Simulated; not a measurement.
Short-period [001] superlattice in sp3s* tight binding: sweeps and comparisons. A value that a table varies takes the place of the one given here.

Planes alternate anion, cation along [001], a/4 apart; at zero in-plane momentum s, pz, s* form one block. All levels of A are shifted so that its Ev (lower root of [[Epa, Vxx], [Vxx, Epc]]) is 0, and those of B so that its Ev is -dEv. A monolayer is an anion plane and the cation plane above it; an anion between unlike cations takes the mean of the two anion levels; each bond takes the couplings of its cation. Block from an anion to the cation above: U with Vss/2 (s,s), Vsapc/2 (s,z), -Vscpa/2 (z,s), Vxx/2 (z,z), Vxapc/2 (s*,z), -Vpaxc/2 (z,s*); to the cation below: the same with the s-z and s*-z signs reversed. The cell of n + m monolayers is closed with the phase exp(2 pi i q). No spin-orbit coupling. In this block 2 (n + m) levels are filled.

For the two lowest empty levels at q = 0: energy, share of the cation weight on A, and Gamma character, the share of the cation amplitudes with Fourier index |j|/(n + m) < 1/4 along the stack (near 1: Gamma-like, near 0: folded from X).

Parameters, chosen for this exercise (A near a published set for InP, B for GaP; the strain from their mismatch of about 7 % is left out; shifted at random, so the results belong to these values and not to a real crystal): pA = (-8.536, 0.873, -1.48, 4.047, 8.276, 7.083, -5.365, 1.875, 4.221, 2.228, 5.594, 3.453, 4.475) eV (order Esa, Epa, Esc, Epc, Exa, Exc, Vss, Vxx, Vxy, Vsapc, Vscpa, Vxapc, Vpaxc); pB = (-8.097, 1.127, -2.195, 4.105, 8.511, 7.175, -7.487, 2.154, 5.131, 4.271, 6.303, 4.658, 5.102) eV (the same for B); dEv = 0.37 eV (valence offset: Ev(B) lies this far below Ev(A)); a = 5.868 angstrom (lattice constant, taken common; strain is left out); nw = 15 (monolayers of A); n2 = 6 (monolayers of A); m2 = 3 (monolayers of B).

## Equal layers of growing thickness

n = m.

Lowest empty levels:

| n = m | layer (angstrom) | E1 (eV) | on A | Gamma | E2 (eV) | on A | Gamma |
|---|---|---|---|---|---|---|---|
| 2 | 5.9 | 1.8436 | 0.71 | 0.91 | 2.1411 | 0.36 | 0.00 |
| 3 | 8.8 | 1.8072 | 0.77 | 0.99 | 2.0974 | 0.18 | 0.00 |
| 4 | 11.7 | 1.7629 | 0.82 | 0.99 | 2.0628 | 0.10 | 0.00 |
| 6 | 17.6 | 1.6780 | 0.90 | 0.99 | 2.0210 | 0.04 | 0.00 |
| 8 | 23.5 | 1.6120 | 0.94 | 1.00 | 2.0017 | 0.02 | 0.00 |
| 10 | 29.3 | 1.5652 | 0.96 | 1.00 | 1.9049 | 0.91 | 0.99 |
| 12 | 35.2 | 1.5322 | 0.97 | 1.00 | 1.8113 | 0.93 | 0.99 |
| 14 | 41.1 | 1.5084 | 0.98 | 1.00 | 1.7421 | 0.95 | 1.00 |
| 18 | 52.8 | 1.4776 | 0.99 | 1.00 | 1.6478 | 0.97 | 1.00 |

The lowest level is Gamma-like on all rows: the X levels of both layers lie too high to be reached. At n = 18 the lowest level lies 0.068 eV above the lowest bulk edge of the two crystals, with 99 % of its cation weight on A.

## Miniband width against barrier thickness

nw monolayers of A and m of B; lowest empty level at q = 0 and q = 1/2. The decay constant is ln(width(4)/width(6)) over two monolayers, each a/2 thick.

Lowest miniband:

| m | E(q = 0) (eV) | E(q = 1/2) (eV) | width (meV) | Gamma character |
|---|---|---|---|---|
| 1 | 1.4505 | 1.5329 | 82.417 | 1.00 |
| 2 | 1.4714 | 1.5212 | 49.890 | 1.00 |
| 3 | 1.4830 | 1.5132 | 30.205 | 1.00 |
| 4 | 1.4895 | 1.5079 | 18.356 | 1.00 |
| 5 | 1.4933 | 1.5045 | 11.159 | 1.00 |
| 6 | 1.4956 | 1.5024 | 6.785 | 1.00 |
| 8 | 1.4978 | 1.5003 | 2.509 | 1.00 |

decay constant = 0.1696 1/angstrom

The width falls from 82.4 to 2.51 meV, as exp(-kappa d) with kappa = 0.170 1/angstrom, which stands for the decay constant of the barrier at this energy: each monolayer costs a factor 1.64. The level at q = 0 rises by 47 meV towards that of a single well.

## What each change does

A cell with n = n2 and m = m2. Each row changes one parameter from the base and keeps the others.

Results:

| case | E1 (eV) | A share 1 | Gamma 1 | E2 (eV) | A share 2 | Gamma 2 |
|---|---|---|---|---|---|---|
| base | 1.6274 | 0.90 | 1.00 | 2.1077 | 0.14 | 0.01 |
| n2 = 8 | 1.5701 | 0.93 | 1.00 | 2.0975 | 0.48 | 0.49 |
| m2 = 5 | 1.6682 | 0.90 | 0.99 | 2.0377 | 0.05 | 0.00 |
| dEv = 0.47 eV | 1.6143 | 0.89 | 1.00 | 2.0225 | 0.12 | 0.01 |

The largest shifts from the base row, up to three for each result and ties (the steps differ in size, so this ranks the rows, not the parameters). E1 (eV): n2 -0.0573, m2 +0.0408, dEv -0.0131. A share 1: n2 +0.03, dEv -0.01; unchanged at the printed digits by m2. Gamma 1: m2 -0.00; unchanged at the printed digits by n2 and dEv. E2 (eV): dEv -0.0852, m2 -0.0700, n2 -0.0102. A share 2: n2 +0.34, m2 -0.09, dEv -0.02. Gamma 2: n2 +0.48, m2 -0.01; unchanged at the printed digits by dEv.

A small program: `OMP_NUM_THREADS=1 python calculate.py 1451674 1451675 out.jsonl`; about 0.4 s, one thread, shared Intel(R) Xeon(R) Processor @ 2.30GHz.
